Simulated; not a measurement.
Which input was changed? Model: crystal pulling from the melt: segregation, interface stability, heat balance and point-defect regime. Computed by a small Python program. Command: `OMP_NUM_THREADS=1 python calculate.py 3015415 3015416 out.jsonl pull which`. One thread of a shared host (Intel(R) Xeon(R) Processor @ 2.30GHz), about 0.04 s of CPU time with the checks.

A dilute solute; steady pulling with a flat interface unless it is found unstable.

Inputs (values chosen for the exercise, modelled on gallium in silicon):
```
quantity                         value          unit
equilibrium coefficient k0      0.0082             -
initial melt concentration C0    3e+16        1/cm^3
diffusivity in the melt D      0.00012        cm^2/s
kinematic viscosity nu          0.0035        cm^2/s
crystal rotation                     5           rpm
pull rate V                        1.2        mm/min
gradient in the melt G_L            17          K/cm
solid conductivity k_S            21.8       W/(m K)
melt conductivity k_L             57.2       W/(m K)
latent heat per volume L          4280        J/cm^3
frozen fraction g                 0.53             -
critical ratio xi_c               0.14  mm^2/(min K)
```

Loss from the melt surface: none.

Method:
- delta = 1.61 D^(1/3) nu^(1/6) omega^(-1/2), omega = 2 pi rpm/60; k_eff = k0/[k0 + (1 - k0) exp(-V delta/D)] (Burton, Prim and Slichter); the melt at the interface is enriched by k_eff/k0.
- Axial profile: C_s = k_eff C0 (1 - g)^(k_eff - 1); bulk melt C_L = C_s/k_eff. Usable fraction: the g at which C_s has changed by 30 % from its first value (0.99 at most).
- k_S G_S = k_L G_L + L V; the largest rate for this G_S, with G_L = 0, is k_S G_S/L. Voronkov: the crystal grows vacancy-rich if V/G_S > xi_c and interstitial-rich if below; at fixed G_L the neutral rate solves V = xi_c G_S(V).

Task: One of these inputs alone was changed, within the range given: diffusivity in the melt D (6e-05 to 0.00024); crystal rotation (2.5 to 10); pull rate V (0.6 to 2.4); solid conductivity k_S (10.9 to 43.6). Which one, and to what value?

Results:
```
run     C_s (1/cm^3)  V/G_S (mm^2/(min K))  usable fraction
before  1.045298e+15             0.1430759        0.2341648
after   9.130893e+14             0.1267472        0.2337251
```

Result:

Each candidate set to reproduce C_s, and what it then gives:
```
candidate                             range searched  value needed  V/G_S (mm^2/(min K))  usable fraction
diffusivity in the melt D (cm^2/s)  6e-05 to 0.00024      1.661e-4               0.14308          0.23373
crystal rotation (rpm)                     2.5 to 10         7.716               0.14308          0.23373
pull rate V (mm/min)                      0.6 to 2.4        0.9660               0.12675          0.23373
solid conductivity k_S (W/(m K))        10.9 to 43.6     no effect                     -                -
```

Only pull rate V fits every result: it went from 1.2 to 0.966 mm/min. The next best candidate, diffusivity in the melt D, misses one result by 13 %.
